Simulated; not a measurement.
Gas equilibrium in the Si-H-Cl system over solid silicon: deposition, etching and selectivity. Changing the HCl per H2 in the feed y_h. Computed by a small Python program. Command: `OMP_NUM_THREADS=1 python calculate.py 3029119 3029120 out.jsonl sicl sweep`. One thread of a shared host (Intel(R) Xeon(R) Processor @ 2.30GHz), about 0.2 s of CPU time with the checks.

Ideal gas over pure silicon; species H2, HCl, SiCl4, SiHCl3, SiH2Cl2, SiCl2; Cl2 and SiH4 are negligible. Pressures in bar.

Inputs (values chosen for the exercise, modelled on the Si-H-Cl system):
```
quantity,value,unit
temperature T,990,K
pressure p,0.3,bar
source per H2 in the feed y_s,0.026,-
start: log10 p(HCl)/bar,-3,-
largest number of steps,60,-
```

Silicon source: SiH2Cl2.

dH of formation from Si, H2, Cl2 (kJ/mol): HCl -94.41, SiCl4 -660.2, SiHCl3 -496, SiH2Cl2 -324.5, SiCl2 -171.9

dS of formation (J/(mol K)): HCl 5.99, SiCl4 -128, SiHCl3 -102, SiH2Cl2 -92.1, SiCl2 35

Constants: R = 8.314462618 J/(mol K).

Method:
- Per H2: Cl = 2 y_s + y_h, H = 2 + 2 y_s + y_h, Si = y_s. Cl/H is conserved; Si/Cl is not.
- K_i = exp[-(dH_i - T dS_i)/(R T)]. Eliminating Cl2 with HCl, a species SiH_a Cl_c has p = K_i K_HCl^(-c) p(HCl)^c p(H2)^((a - c)/2) =: Q_i p(HCl)^c p(H2)^((a - c)/2).
- Two unknowns: for a trial p(HCl), p(H2) follows from the sum of pressures = p; the residual is r = log10[(sum c p)/(2 p(H2) + sum a p)] - log10(Cl/H), the sums running over all species with c chlorine and a hydrogen atoms, HCl included.
- Newton steps in log10 p(HCl) with a backward difference of 1e-6; where no p(H2) fits (a dash) the trial is lowered by 0.5 and later steps stay below it, by halving; the larger root for p(H2) is taken; stop at |r| < 1e-10.
- (Si/Cl) in equilibrium = sum of silicon species/(sum c p). Yield = 1 - (Si/Cl)eq/(Si/Cl)feed: positive for deposition, negative for etching. The feed is at the boundary when y_s/(Cl per H2) equals the equilibrium ratio.

One run for each value:
```
HCl per H2 in the feed y_h,equilibrium yield,Si/Cl in equilibrium,Si/Cl in the feed,share of chlorine as HCl
0.0052,0.4196,0.26384,0.45455,0.12055
0.0086,0.3830,0.26472,0.42904,0.11604
0.0140,0.3250,0.26593,0.39394,0.10966
0.0240,0.2175,0.26770,0.34211,0.09988
0.0390,0.0564,0.26961,0.28571,0.08866
0.0660,-0.2332,0.27172,0.22034,0.07471
0.1100,-0.7038,0.27345,0.16049,0.06076
0.1800,-1.4497,0.27453,0.11207,0.04831
0.3000,-2.7221,0.27493,0.07386,0.03738
```

Describe and explain the trends.

Over the rows, equilibrium yield falls from 0.420 to -2.72; Si/Cl in equilibrium rises from 0.264 to 0.275 (exponent d ln y / d ln x 0.0066 between the first rows and 0.0028 between the last); Si/Cl in the feed falls from 0.455 to 0.0739 (exponent d ln y / d ln x -0.11 between the first rows and -0.82 between the last). Added HCl lowers Si/Cl of the feed, which meets that of the equilibrium between y_h = 0.039 and 0.066, the boundary between growth and etching.

Caution (all rows): at this temperature surface kinetics limit the rate, and the equilibrium yield only bounds the size of the real one.
